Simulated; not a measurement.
Worked calculation: sublimation growth of silicon carbide: vapour species, transport through an inert gas, growth rate and heat balance. Computed by a small Python program that keeps every step. Command: `OMP_NUM_THREADS=1 python calculate.py 3121160 3121161 out.jsonl pvt walk`. One thread of a shared host (Intel(R) Xeon(R) Processor @ 2.30GHz), about 0.01 s of CPU time with the checks. Intermediate numbers are printed to about 6 digits and carried at full precision; extremes and crossings named in words are read from the listed rows.

One-dimensional transport from source to seed; both surfaces are in equilibrium with SiC and carbon. Silicon is in excess in the vapour, so the carbon flux sets the growth. Molar volume of SiC 12.47 cm^3/mol; masses 28.09, 68.18 and 52.11 g/mol for Si, Si2C and SiC2.

Inputs (values chosen for the exercise, of the order of those over SiC in contact with graphite):
```
quantity                             value      unit
A(Si)                                12.79         -
B(Si)                                27500         K
A(Si2C)                              14.96         -
B(Si2C)                              34150         K
A(SiC2)                              15.07         -
B(SiC2)                              34140         K
seed temperature T                    2360         K
source less seed temperature            19         K
gap L                                  3.9        cm
inert gas pressure p                 16000        Pa
diffusivity at 273 K and 1e5 Pa       0.15    cm^2/s
temperature exponent of D              1.7         -
sticking coefficient alpha            0.27         -
thermal conductivity of the crystal   0.24  W/(cm K)
heat released per mole of SiC          558    kJ/mol
boule length                           1.8        cm
```

Constants: k_B = 1.380649e-23 J/K; u = 1.6605390666e-27 kg; N_A = 6.02214076e+23 1/mol.

## Vapour at seed and source

log10(p_i/Pa) = A_i - B_i/T. Si/C = (p_Si + 2 p_Si2C + p_SiC2)/(p_Si2C + 2 p_SiC2); the carbon carried is p_Si2C + 2 p_SiC2.

pressures at the seed (Pa): Si 13.7233, Si2C 3.0879, SiC2 4.0170

pressures at the source (Pa): Si 17.0028, Si2C 4.0293, SiC2 5.2412

Si/C in the vapour at the seed = 2.15037

total at the source = 26.2733 Pa

ratio of carbon carried, source over seed = 1.30480

Si is the main species at the seed.

## Transport and growth rate

D = D0 (T_m/273)^n (1e5/p) at the mean temperature T_m. Flux of species i: J_i = (p_source - p_seed)/(R_d + R_i), R_d = k_B T_m L/D, R_i = 2 sqrt(2 pi m_i k_B T_m)/alpha for the two surfaces. Growth rate = (J_Si2C + 2 J_SiC2) V_m/N_A. Excess silicon = (J_Si + 2 J_Si2C + J_SiC2)/(J_Si2C + 2 J_SiC2) - 1.

D = 36.9327 cm^2/s

R_d/R_i for SiC2 = 349.689

fluxes (1/(cm^2 s)): Si 9.47352e+14, Si2C 2.71624e+14, SiC2 3.53377e+14

growth rate = 7.29331e-04 mm/h

excess silicon per SiC grown = 0.884729

time for the boule at this rate = 24680.2 h

Diffusion through the gas limits the rate. These fluxes carry 0.88 silicon atoms per SiC beyond what growth needs; they must escape or react with the walls, and the source is left rich in carbon.

## Self-heating of the growth face

The heat of growth q = rate x heat/V_m must flow back through the boule and raises its face by q h/k. With the back of the boule held at T, the face sits at T + x where x = q(T + x, dT - x) h/k; other heat flows are left out.

heat of growth at the first rate = 9.06546e-04 W/cm^2

rise of the face x = 0.00679696 K

rate with self-heating = 7.29102e-04 mm/h

loss of rate = 0.0313784 %

## Pressure as the throttle

The formulas are those given above.

Against the inert gas pressure:
```
p (Pa)   D (cm^2/s)  R_d/R_i for SiC2  rate (mm/h)
10      5.90923e+04       2.18556e-01  2.03763e-01
30      1.96974e+04       6.55667e-01  1.51068e-01
100     5.90923e+03       2.18556e+00  7.93357e-02
300     1.96974e+03       6.55667e+00  3.36749e-02
1000    5.90923e+02       2.18556e+01  1.11725e-02
3000    1.96974e+02       6.55667e+01  3.84042e-03
10000   5.90923e+01       2.18556e+02  1.16486e-03
30000   1.96974e+01       6.55667e+02  3.89515e-04
80000   7.38654e+00       1.74845e+03  1.46213e-04
```

The exponent d ln(rate)/d ln p is -0.27 between the first rows and -1.00 between the last; R_d equals R_i at p = 46 Pa. At 8e4 Pa the rate is 0.013 of that at 1000 Pa, which is why a high pressure can hold growth back during heat-up. Rows with p below a few times 26 Pa, the vapour pressure of the source, are outside the dilute model.

Checks made by the program: small-dT limit of the rate against the derivative of the pressures (relative difference 7e-06).
